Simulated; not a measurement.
Diffusion-limited precipitation (Ham) of oxygen in silicon, with curvature and internal gettering. From one set of inputs to another, one input at a time. Computed by a small Python program. Command: `OMP_NUM_THREADS=1 python calculate.py 3017921 3017922 out.jsonl oxyprecip ladder`. One thread of a shared host (Intel(R) Xeon(R) Processor @ 2.30GHz), about 0.03 s of CPU time with the checks.

N equal spheres grow from a supersaturated solution; each draws the steady flux of an isolated sphere, and the matrix concentration C falls as they grow.

The inputs printed are set A. Inputs not listed in the table keep their values of set A, so the rows need not describe a real material.

Inputs (values chosen for the exercise, modelled on interstitial oxygen and iron in Czochralski silicon):

| quantity | value | unit |
|---|---|---|
| oxygen concentration C0 | 6.2e+17 | 1/cm^3 |
| solubility prefactor | 7.2e+22 | 1/cm^3 |
| solubility energy | 1.52 | eV |
| diffusion prefactor | 0.13 | cm^2/s |
| diffusion energy | 2.52 | eV |
| oxygen density in the precipitate C_p | 4.6e+22 | 1/cm^3 |
| interface energy gamma | 0.27 | J/m^2 |
| precipitate density N | 2.2e+08 | 1/cm^3 |
| starting radius r0 | 1.1 | nm |
| temperature T | 875 | C |
| time t | 0.51 | h |
| metal diffusion prefactor | 0.0011 | cm^2/s |
| metal diffusion energy | 0.667 | eV |
| gettering temperature T_g | 400 | C |

Constants: k_B = 8.617333262e-05 eV/K; k_B = 1.380649e-23 J/K.

Method:
- C* and D are prefactor x exp(-energy/(k_B T)); S = C0/C*; capillary length l = 2 gamma/(C_p k_B T); critical radius r_c = l/ln S (strain ignored).
- Temperatures in kelvin are T(C) + 273.15.
- Final radius without curvature: r_f = (r0^3 + 3 (C0 - C*)/(4 pi N C_p))^(1/3); time constant tau = 1/(4 pi N D r_f). Early law: r^2 = r0^2 + 2 D t (C0 - C*)/C_p.
- dr/dt = D (C - C* exp(l/r))/(C_p r), C = C0 - (4 pi/3) N C_p (r^3 - r0^3), integrated adaptively (tolerance 1e-10); oxygen precipitated = C0 - C, its share of the excess = (C0 - C)/(C0 - C*).
- The precipitates act as perfect sinks: tau_g = 1/(4 pi N r D_m) with r after the time t, D_m = prefactor x exp(-energy/(k_B T_g)); mean spacing N^(-1/3).

Each row keeps all changes above it:

| input moved | from | to | radius r (nm) | time constant tau (h) | gettering time tau_g (s) |
|---|---|---|---|---|---|
| set A | - | - | 2.566 | 3671.6 | 1.2629e+05 |
| diffusion prefactor (cm^2/s) and diffusion energy (eV) | 0.13, 2.52 | 0.11, 2.55 | 2.136 | 5876.1 | 1.5174e+05 |
| time t (h) | 0.51 | 34 | 15.083 | 5876.1 | 2.1489e+04 |
| oxygen concentration C0 (1/cm^3) | 6.2e+17 | 8.9e+17 | 18.135 | 5195.7 | 1.7872e+04 |
| interface energy gamma (J/m^2) | 0.27 | 0.51 | 18.122 | 5195.7 | 1.7885e+04 |
| starting radius r0 (nm) | 1.1 | 0.89 | 18.110 | 5195.7 | 1.7897e+04 |

Radius r goes from 2.57 to 18.1, a factor 7.06 in all. The largest single move comes from time t (a factor 7.06). Time constant tau goes from 3670 to 5200, a factor 1.42 in all. The largest single move comes from diffusion prefactor with diffusion energy (a factor 1.60), and oxygen concentration C0 works against it (a factor 0.884). Gettering time tau_g goes from 126000 to 17900, a factor 0.142 in all. The largest single move comes from time t (a factor 0.142). The single moves hold for this order of the switches; the total does not depend on the order.

Caution (all rows): one size class, no nucleation, no strain and no self-interstitials: real distributions coarsen, and the sinks work only while the metal is supersaturated.

Extremes, crossings and ranges named in words are read from the listed rows.
